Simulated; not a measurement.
Inside a calculation. Model: p-channel MOS with a buried SiGe layer: buried and surface channels.

Numbers from a small program (`OMP_NUM_THREADS=1 python calculate.py 2042125 2042126 out.jsonl`; about 0.03 s on one thread of a shared Intel Xeon 2.30GHz). Printed values are rounded.

Gate, insulator, undoped silicon cap (tc), undoped SiGe layer (tw), n-type body with full ionisation. One permittivity for all semiconductor layers. u is the upward band bending at the top of the SiGe layer, where the buried holes p2 sit as a sheet; the surface holes p1 sit at the insulator. Each sheet is one two-dimensional band: p = D Vt ln(1 + exp(eta)), D = m m0 q/(pi hbar^2). E0 = Eg - Vt ln(Nc/Nd) is the height of the Fermi level above the valence edge in the neutral body. Cox = eps0 eox/tox.

Inputs (values chosen for the exercise); band and dielectric values close to those of silicon:
- T = 300 K (temperature)
- Eg = 1.12 eV (band gap)
- eps_r = 11.8 (relative permittivity)
- Nc = 2.76e19 cm^-3 (conduction-band density of states at T)
- eox = 8.73 (relative permittivity of the gate insulator (close to aluminium oxide))
- tox = 7.6 nm (insulator thickness)
- Nd = 5.4e17 cm^-3 (donor density of the body below the channel)
- Vfb = 0.1 V (flat-band voltage)
- x = 0.46 (germanium fraction of the buried layer)
- kv = 0.84 eV (valence-band offset per unit of x)
- tc = 3.1 nm (silicon cap thickness)
- tw = 8.9 nm (thickness of the SiGe layer)
- m1 = 0.5 m0 (density-of-states mass of holes at the surface)
- m2 = 0.32 m0 (density-of-states mass of holes in the SiGe)
- u1 = 72 cm^2/(V s) (hole mobility at the surface)
- u2 = 330 cm^2/(V s) (hole mobility in the SiGe)
- Eq = 0.06 eV (quantisation energy, taken equal in both channels)
- Vg = -1.53 V (gate voltage)

Constants: q = 1.602176634e-19 C, kB = 1.380649e-23 J/K, hbar = 1.054571817e-34 J s, m0 = 9.1093837015e-31 kg, Vt = kB T/q, eps0 = 8.8541878128e-14 F/cm where lengths are in cm. Results are converted to the units shown.

Range of the model: Fixed quantisation energies and sheet charges are rough: real levels rise with the field, and thin caps let the two channels merge.

## Starting value

u = 0.68 V.

u at the start = 0.68 V

## Iteration 1: new u

Depletion below the SiGe: u - Vt = q Nd W^2/(2 eps0 eps_r) + q Nd W tw/(eps0 eps_r); N_dep = Nd W; eta2 = (u + kv x - Eq - E0)/Vt; us = u + q (N_dep + p2) tc/(eps0 eps_r); eta1 = (us - Eq - E0)/Vt; Vg = Vfb - us - q (N_dep + p1 + p2)/Cox. Newton step u(new) = u - (Vg(u) - Vg)/s, s = dVg/du by central differences over 1e-6 V.

W = 31.8323 nm
N_dep = 1.71894e12 cm^-2
p2 = 1.69080e12 cm^-2
us = 0.842093 V
p1 = 5.81114e8 cm^-2
Vg(u) = -1.27932 V
s = -11.9474
u after iteration 1 = 0.700982 V

## Iteration 2: new u

As before.

W = 32.4497 nm
N_dep = 1.75228e12 cm^-2
p2 = 3.05554e12 cm^-2
us = 0.929537 V
p1 = 1.70841e10 cm^-2
Vg(u) = -1.58960 V
s = -17.9125
u after iteration 2 = 0.697655 V

## Iteration 3: new u

As before.

W = 32.3524 nm
N_dep = 1.74703e12 cm^-2
p2 = 2.80146e12 cm^-2
us = 0.913881 V
p1 = 9.33048e9 cm^-2
Vg(u) = -1.53187 V
s = -16.8116
u after iteration 3 = 0.697543 V

## Course of the iteration

Stop when the step is below 1e-10 V, or after 40 iterations.

Course of the iteration:
```
iteration  u before the step (V)   step (V)
1                           0.68     0.0210
2                       0.700982   -3.33e-3
3                       0.697655   -1.11e-4
4                       0.697543   -1.15e-7
5                       0.697543  -1.22e-13
```

Converged in 5 iterations.

## Hole sheets and mean mobility

converged u = 0.697543 V

Depletion below the SiGe: u - Vt = q Nd W^2/(2 eps0 eps_r) + q Nd W tw/(eps0 eps_r); N_dep = Nd W; eta2 = (u + kv x - Eq - E0)/Vt; us = u + q (N_dep + p2) tc/(eps0 eps_r); eta1 = (us - Eq - E0)/Vt; Vg = Vfb - us - q (N_dep + p1 + p2)/Cox. Share p2/(p1 + p2); mean mobility (u1 p1 + u2 p2)/(p1 + p2); field in the cap q (N_dep + p2)/(eps0 eps_r).

p2 = 2.79320e12 cm^-2
p1 = 9.14737e9 cm^-2
share in the SiGe = 99.6736 %
mean mobility = 329.158 cm^2/(V s)
field in the cap = 0.696210 MV/cm
drop across the cap = 0.215825 V

The drop across the cap is 0.559 of the offset kv x = 0.386 eV, so the surface is the shallower well for holes.
